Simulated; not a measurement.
# From one set of inputs to another, one input at a time

Model: current of a Schottky diode by thermionic-emission-diffusion theory, and its read-back from I-V-T and C-V data. Computed by a small Python program. Command: `OMP_NUM_THREADS=1 python calculate.py 3007606 3007607 out.jsonl schottky ladder`. One thread of a shared host (Intel(R) Xeon(R) Processor @ 2.30GHz), about 0.01 s of CPU time with the checks.

Full ionisation, no tunnelling, no recombination current. V is the voltage across the junction itself, forward positive.

The inputs printed are set A. Set A is modelled on n-type GaN; the values taken over come from a set modelled on n-type silicon. Inputs not listed in the table keep their values of set A, so the rows need not describe a real material.

Inputs (values chosen for the exercise, modelled on n-type GaN): Richardson constant A* = 26.8 A/(cm^2 K^2); effective density of states at 300 K, N_c = 2.3e+18 1/cm^3; permittivity eps = 9.7; mobility mu = 1100 cm^2/(V s); barrier without image force phi_0 = 1.01 eV; doping N = 6.9e+15 1/cm^3; series resistance R_s = 1.4 milliohm cm^2; junction voltage V = 0.44 V; temperature T = 423 K.

Barrier: uniform.

Constants: k_B = 8.617333262e-05 eV/K; e = 1.602176634e-19 C; eps_0 = 8.8541878128e-12 F/m.

Method:
- N_c(T) = N_c (T/300 K)^(3/2); V_bi = phi_0 - (k_B T/e) ln(N_c(T)/N); surface field F = sqrt(2 e N (V_bi - V - k_B T/e)/(eps eps_0)); image lowering d_phi = sqrt(e F/(4 pi eps eps_0)); effective barrier phi = phi_0 - d_phi.
- Collection velocity v_R = A* T^2/(e N_c(T)); diffusion velocity v_D = mu F; J = e N_c(T) v_R/(1 + v_R/v_D) exp(-phi/k_B T) [exp(e V/k_B T) - 1].
- Terminal voltage V + J R_s.
- Ideality n = (e/k_B T)/(d ln J/dV) by a central difference of +/- 1 mV; J_0 = J exp(-e V/(n k_B T)); apparent barrier phi_IV = k_B T ln(A* T^2/J_0); a C-V plot gives phi_CV = phi_0, the mean without lowering.

Each row keeps all changes above it:
```
input moved                                from       to  current density J (A/cm^2)  ideality factor n  apparent barrier phi_IV (eV)
set A                                         -        -                   1.082e+00              1.030                        0.9851
temperature T (K)                           423      300                   1.252e-03              1.019                        0.9843
permittivity eps                            9.7     11.7                   1.104e-03              1.018                        0.9882
doping N (1/cm^3)                       6.9e+15  6.8e+15                   1.100e-03              1.018                        0.9883
Richardson constant A* (A/(cm^2 K^2))      26.8      113                   2.989e-03              1.028                        0.9954
junction voltage V (V)                     0.44     0.39                   4.540e-04              1.025                        0.9967
mobility mu (cm^2/(V s))                   1100     1200                   4.718e-04              1.024                        0.9960
barrier without image force phi_0 (eV)     1.01    0.861                   1.273e-01              1.037                        0.8464
```

Which inputs carry the difference?

Current density J goes from 1.08 to 0.127, a factor 0.118 in all. The largest single move comes from temperature T (a factor 0.00116), and barrier without image force phi_0 works against it (a factor 270). Ideality factor n goes from 1.03 to 1.04, a factor 1.007 in all. The largest single move comes from barrier without image force phi_0 (a factor 1.013), and temperature T works against it (a factor 0.9898). Apparent barrier phi_IV goes from 0.985 to 0.846, a factor 0.859 in all. The largest single move comes from barrier without image force phi_0 (a factor 0.850). The single moves hold for this order of the switches; the total does not depend on the order.

Extremes, crossings and ranges named in words are read from the listed rows.
